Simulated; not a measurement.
Comparisons within one model: bond-orbital model of a tetrahedral semiconductor (Harrison's universal couplings). A value that a table varies takes the place of the one given here.

Hybrid level eh = (es + 3 ep)/4; metallic energy V1 = (ep - es)/4 for each atom; covalent energy V2 = 3.22 hbar^2/(m d^2); polar energy V3 = (ehc - eha)/2; hbar^2/m = 2c, c = hbar^2/2m0. Polarity ap = V3/sqrt(V2^2 + V3^2), covalency ac = V2/sqrt(V2^2 + V3^2). p-p coupling at Gamma Exx = (4/3)(2.22 - 2 x 0.63) hbar^2/(m d^2) = 1.28 hbar^2/(m d^2), s-s coupling Ess = 4 x 1.32 hbar^2/(m d^2).

Constants: hbar^2/2m0 = 3.80998211 eV angstrom^2; e^2/(4 pi eps0) = 14.39964547 eV angstrom.

Values chosen for the exercise (near tabulated values for BN; the model gives trends, and its gaps can be far from the real ones; not measured data): esc = -13.65 eV (s level, cation); epc = -8.4 eV (p level, cation); esa = -26.38 eV (s level, anion); epa = -13.77 eV (p level, anion); d = 1.58 angstrom (bond length); Z = 5 (valence electrons of the anion).

## Polarity, charge and susceptibility across compounds

Compounds, values chosen for the exercise (eV, angstrom):
```
name          esc    epc     esa     epa     d  Z
AlAs-like  -10.82  -5.68   -19.2   -9.06  2.45  5
SiC-like   -14.96  -7.66  -19.29   -11.1  1.88  4
BN-like     -13.5  -8.32  -26.37  -13.92  1.58  5
AlN-like   -10.71  -5.65  -26.54   -13.9  1.89  5
GaP-like    -11.7  -5.67  -19.03   -9.45  2.35  5
InP-like   -10.08  -5.39  -19.07   -9.43  2.54  5
```

Z* = 4 ap - (Z - 4). Bond-orbital susceptibility: eps = 1 + gamma^2 pi N e^2 d^2 V2^2/(3 (V2^2 + V3^2)^(3/2)) with N = 8 electrons per cell of volume 16 d^3/(3 sqrt3), e^2 = e^2/(4 pi eps0) and gamma = 1 (no scale factor, so all values come out low).

Series:
```
name       V2 (eV)  V3 (eV)     ap     Z*   eps
AlAs-like    4.088    2.315  0.493  0.971  3.58
SiC-like     6.942    1.831  0.255  1.020  3.71
BN-like      9.829    3.709  0.353  0.412  3.07
AlN-like     6.869    5.072  0.594  1.376  2.57
GaP-like     4.443    2.334  0.465  0.860  3.60
InP-like     3.803    2.639  0.570  1.280  3.25
```

What can be read from the table?

The most polar is AlN-like (ap = 0.59) and the least SiC-like. eps - 1 goes as ac^3/(d V2), that is as d ac^3: the largest value, 3.71, is that of SiC-like and the smallest that of AlN-like; long and covalent bonds polarise most; the scale factor, held fixed here, grows down the periodic table and changes the order of real crystals. Short bonds raise V2 as 1/d^2 and so lower the polarity for a given V3.

## Natural valence-band line-up

Ev is the lower root of [[epa, 1.28 u], [1.28 u, epc]], u = hbar^2/(m d^2). Without interface dipole the offset is the difference of Ev. With the dipole taken as complete, the mean hybrid levels (ehc + eha)/2 line up instead, so Ev less that mean is compared. Offsets are against the first row.

Line-up (eV):
```
name            Ev  mean hybrid  offset, natural  offset, hybrids aligned
AlAs-like   -9.714       -9.280            0.000                    0.000
SiC-like   -12.632      -11.316           -2.917                   -0.881
BN-like    -15.927      -13.324           -6.212                   -2.169
AlN-like   -14.722      -11.988           -5.007                   -2.300
GaP-like   -10.147       -9.511           -0.432                   -0.201
InP-like    -9.933       -9.201           -0.219                   -0.297
```

What does this show?

On the natural scale AlAs-like has the highest valence band and BN-like the lowest, 6.21 eV apart; Ev is the anion p level pushed down by the p-p coupling, most for short and weakly polar bonds; cation d levels, left out, change the order of some real compounds. Aligning the hybrids changes the offsets by up to 4.04 eV (BN-like) and reverses no sign.

## Bond length

d is scaled; levels stay. E0 is the s-like conduction level less Ev at Gamma (Ess = 5.28 u, Exx = 1.28 u); Z* = 4 ap - (Z - 4).

Against d:
```
d/d0  V2 (eV)      ap     Z*  Ev (eV)  E0 (eV)
0.94   11.123  0.3083  0.233  -16.258   15.561
0.96   10.665  0.3202  0.281  -16.103   14.698
0.98   10.234  0.3322  0.329  -15.959   13.892
0.99   10.028  0.3383  0.353  -15.891   13.509
1.00    9.829  0.3444  0.377  -15.826   13.139
1.01    9.635  0.3504  0.402  -15.762   12.780
1.02    9.447  0.3565  0.426  -15.701   12.434
1.04    9.087  0.3688  0.475  -15.586   11.774
```

How do the results move?

Compression raises V2 and E0: dE0/d ln(volume) = -12.14 eV, of which the valence band gives -2.15. The polarity falls under compression, from 0.344 to 0.308 at 0.94 (SiC is a known exception, whose effective charge rises under pressure).

## What each value does

The bond-antibond splitting is 2 sqrt(V2^2 + V3^2). E0 is the upper root of [[esa, 5.28 u], [5.28 u, esc]] less the lower root of [[epa, 1.28 u], [1.28 u, epc]], u = hbar^2/(m d^2). Each row changes one parameter from the base and keeps the others.

Results:
```
case                   ap  bond-antibond splitting (eV)  Ev (eV)  E0 (eV)
base               0.3444                        20.938  -15.826   13.139
esc = -13.15 eV    0.3496                        20.981  -15.826   13.482
epc = -7.9 eV      0.3600                        21.070  -15.722   13.035
esa = -25.88 eV    0.3391                        20.895  -15.826   13.298
epa = -13.27 eV    0.3284                        20.812  -15.439   12.752
d = 1.63 angstrom  0.3636                        19.827  -15.633   12.044
```

What can be read from the table?

The largest shifts from the base row, up to three for each result and ties (the steps differ in size, so this ranks the rows, not the parameters). ap: d +0.0193, epa -0.0159, epc +0.0156. bond-antibond splitting (eV): d -1.111, epc +0.132, epa -0.126. Ev (eV): epa +0.387, d +0.193, epc +0.104; unchanged at the printed digits by esc and esa. E0 (eV): d -1.094, epa -0.387, esc +0.343.

Run: a small program, `OMP_NUM_THREADS=1 python calculate.py 1451334 1451335 out.jsonl`; Intel(R) Xeon(R) Processor @ 2.30GHz, one thread, shared host; about 0.01 s of CPU time with all checks.
